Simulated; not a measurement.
Comparisons within one model: six-band k.p model of the valence band of a wurtzite crystal. A value that a table varies takes the place of the one given here.

At k = 0: E1 = D1c + D2c + Te + Le (pure HH); E2, E3 = Le + u +/- sqrt(u^2 + 2 D3c^2), u = (D1c - D2c + Te)/2, D1c = Dcr, D2c = D3c = Dso/3. The weight of LH in state 2 is fL = (E2 - Le)^2/((E2 - Le)^2 + 2 D3c^2). Relative strengths of transitions to the conduction band: for E perpendicular to c (TE) 1/2, fL/2, (1 - fL)/2; for E along c (TM) 0, 1 - fL, fL, with one momentum element for both directions.

Strain of a c-plane layer: exx = eyy = e_par, ezz = -2 (C13/C33) e_par; Le = D1 ezz + D2 (exx + eyy), Te = D3 ezz + D4 (exx + eyy).

Conduction edge: Ec = (top of the unstrained valence band) + Eg + (a1 + D1) ezz + (a2 + D2)(exx + eyy).
Constants: kB = 8.617333262e-05 eV/K.

Values chosen for the exercise (near those of AlGaN; not measured data):
- Dcr = -0.0183 eV (crystal-field splitting)
- Dso = 0.0165 eV (spin-orbit splitting)
- Eg = 3.999 eV (direct gap at Gamma from the top of the unstrained valence band)
- a1 = -4.67 eV (gap potential along c)
- a2 = -11.88 eV (gap potential in the plane)
- D1 = -5.86 eV
- D2 = 4.93 eV
- D3 = 8.23 eV
- D4 = -4.13 eV
- C13 = 102 GPa
- C33 = 409 GPa
- T = 100 K (temperature)
- e_par = -0.0141 (exx = eyy of a c-plane layer)

## Strain and the order of the valence edges

Edges from the unstrained top. Degree of polarisation (TE - TM)/(TE + TM), each state weighted by exp(E/kT) alone (equal densities of states).

Results:

| e_par (%) | E1 (meV) | E2 (meV) | E3 (meV) | fL | lowest transition (eV) | polarisation |
|---|---|---|---|---|---|---|
| -0.80 | -18.5 | -28.7 | -105.4 | 0.990 | 4.0866 | 0.990 |
| -0.60 | -17.6 | -27.5 | -80.2 | 0.978 | 4.0685 | 0.977 |
| -0.40 | -16.8 | -25.6 | -55.6 | 0.928 | 4.0504 | 0.897 |
| -0.20 | -16.0 | -19.6 | -35.2 | 0.530 | 4.0322 | 0.315 |
| 0.00 | -15.1 | 0.0 | -28.4 | 0.081 | 3.9990 | -0.729 |
| 0.20 | -14.3 | 24.5 | -26.5 | 0.024 | 3.9572 | -0.962 |
| 0.40 | -13.4 | 49.6 | -25.3 | 0.011 | 3.9148 | -0.988 |
| 0.60 | -12.6 | 75.0 | -24.2 | 0.006 | 3.8721 | -0.994 |
| 0.80 | -11.8 | 100.4 | -23.3 | 0.004 | 3.8294 | -0.996 |

E1 = E2 requires Dcr + Te = 0, which here falls at e_par = -0.15 %, inside the sweep: state 1 is on top for smaller e_par and state 2 beyond. The polarisation goes from +0.99 to -1.00 and changes sign between -0.20 and 0.00 %; the lowest transition moves by -161 meV per 1 % on average.

## Crystal field against spin-orbit coupling

No strain; Dcr is varied.

Results:

| Dcr (meV) | Dcr/Dso | E1 (meV) | E2 (meV) | E3 (meV) | E1 - E2 (meV) | E1 - E3 (meV) | fL |
|---|---|---|---|---|---|---|---|
| -44.0 | -2.67 | -38.5 | 1.2 | -50.7 | -39.7 | 12.2 | 0.023 |
| -22.0 | -1.33 | -16.5 | 2.0 | -29.5 | -18.5 | 13.0 | 0.065 |
| -11.0 | -0.67 | -5.5 | 3.1 | -19.6 | -8.6 | 14.1 | 0.136 |
| -5.5 | -0.33 | 0.0 | 4.0 | -15.0 | -4.0 | 15.0 | 0.211 |
| 0.0 | 0.00 | 5.5 | 5.5 | -11.0 | 0.0 | 16.5 | 0.333 |
| 5.5 | 0.33 | 11.0 | 7.8 | -7.8 | 3.2 | 18.8 | 0.500 |
| 11.0 | 0.67 | 16.5 | 11.0 | -5.5 | 5.5 | 22.0 | 0.667 |
| 22.0 | 1.33 | 27.5 | 19.6 | -3.1 | 7.9 | 30.6 | 0.864 |
| 44.0 | 2.67 | 49.5 | 40.0 | -1.5 | 9.5 | 51.0 | 0.964 |

At Dcr = 0 the cubic pattern returns: E1 = E2, E3 lies Dso = 16.5 meV lower and fL = 0.333 (1/3). For large positive Dcr, E1 - E2 tends to 2 Dso/3 = 11.0 meV (last row 9.5) and state 2 turns LH-like; for negative Dcr state 2 rises to the top and turns CH-like (98 % in the first row). In every row the two splittings add up to Dcr + Dso and multiply to (2/3) Dcr Dso.

## What each parameter does

Splittings at k = 0 under the strain, fL and the lowest transition. Each row changes one parameter from the base and keeps the others.

Results:

| case | E1 - E2 (meV) | E1 - E3 (meV) | fL | lowest transition (eV) |
|---|---|---|---|---|
| base | 10.60 | 161.95 | 0.9974 | 4.1419 |
| D3 = 6.584 eV | 10.57 | 150.40 | 0.9969 | 4.1535 |
| e_par = -0.01128 | 10.48 | 127.20 | 0.9955 | 4.1164 |
| Dso = 0.0132 eV | 8.55 | 160.70 | 0.9983 | 4.1423 |
| C33 = 490.8 GPa | 10.57 | 152.33 | 0.9970 | 4.1571 |
| D1 = -7.032 eV | 10.60 | 161.95 | 0.9974 | 4.1419 |
| C13 = 81.6 GPa | 10.57 | 150.40 | 0.9969 | 4.1601 |
| a2 = -14.256 eV | 10.60 | 161.95 | 0.9974 | 4.2089 |
| D4 = -3.304 eV | 10.53 | 138.73 | 0.9963 | 4.1652 |

The largest shifts from the base row, up to three for each result and ties (the steps differ in size, so this ranks the rows, not the parameters). E1 - E2 (meV): Dso -2.05, e_par -0.12, D4 -0.07; unchanged at the printed digits by D1 and a2. E1 - E3 (meV): e_par -34.75, D4 -23.22, D3 -11.54, C13 -11.54; unchanged at the printed digits by D1 and a2. fL: e_par -0.0018, D4 -0.0010, Dso +0.0010; unchanged at the printed digits by D1 and a2. lowest transition (eV): a2 +0.0670, e_par -0.0256, D4 +0.0233; unchanged at the printed digits by D1. D1 and D2 shift all valence edges and the conduction edge alike, so they drop out of splittings and transitions.

Computed by a small Python program: `OMP_NUM_THREADS=1 python calculate.py 1080297 1080298 out.jsonl` (the numbers bound the seed that draws the inputs); one thread of a shared host (Intel(R) Xeon(R) Processor @ 2.30GHz), about 0.01 s for the whole set of steps.
